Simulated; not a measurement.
From one barrier to a miniband: Kronig-Penney superlattice by transfer matrices.

Wells (width a, potential 0, mass mw) alternate with barriers (width b, height V0, mass mb); period d = a + b; c = hbar^2/2m0. The vector (psi, psi'/m) is continuous, and a layer of thickness t carries it by M = [[cos kt, (m/k) sin kt], [-(k/m) sin kt, cos kt]] with k = sqrt(m (E - V)/c); for E < V, k = i kappa gives [[cosh, (m/kappa) sinh], [(kappa/m) sinh, cosh]] of kappa t. A Bloch state obeys cos(q d) = tr(Mb Mw)/2.

Constants: hbar^2/2m0 = 3.80998211 eV angstrom^2.

Values chosen for the exercise (near those of a GaAs superlattice with barriers of AlAs, Gamma valley only: the X edge of AlAs, about 0.2 eV up, is left out; not measured data):
- a = 39 angstrom (well width)
- b = 7 angstrom (barrier width)
- V0 = 0.971 eV (barrier height)
- mw = 0.0653 m0 (mass in the wells)
- mb = 0.148 m0 (mass in the barriers)

Transmission through N barriers separated by wells, between leads of the well material: T = 4/[(M11 + M22)^2 + (u M12 - M21/u)^2] with u = k/mw and M the product over all layers; twelve evenly spaced energies around the first miniband.

Transmission:
```
E (eV)    tr M/2 of a period  N = 1    N = 2     N = 4     N = 8
0.057234               2.543  0.126  0.00556  9.81e-06  3.05e-11
0.076337               1.862  0.157   0.0132  9.52e-05  4.94e-09
0.095439               1.260  0.184   0.0342   0.00187  6.52e-06
0.114542               0.731  0.207    0.109     0.868     0.625
0.133645               0.269  0.228    0.505     0.259     0.289
0.152748              -0.131  0.247    0.827     0.561     0.299
0.171851              -0.474  0.263    0.285     0.247     0.347
0.190953              -0.764  0.278    0.142     0.598     0.295
0.210056              -1.005  0.292   0.0925    0.0238   0.00512
0.229159              -1.203  0.304   0.0702   0.00523  3.44e-05
0.248262              -1.360  0.316   0.0587   0.00213  2.89e-06
0.267365              -1.481  0.326   0.0523   0.00120  6.24e-07
```

5 of the energies lie in the miniband (|tr M/2| <= 1); there T for N = 8 runs between 0.289 and 0.625. In the gaps it falls with N: at E = 0.2674 eV from 0.0012 (N = 4) to 6.24e-07 (N = 8), a slope of ln T of -1.89 a period, against -2 arccosh|tr M/2| = -1.89.

A small program; command `OMP_NUM_THREADS=1 python calculate.py 1252648 1252649 out.jsonl`; about 0.06 s on one thread of a shared Intel(R) Xeon(R) Processor @ 2.30GHz.
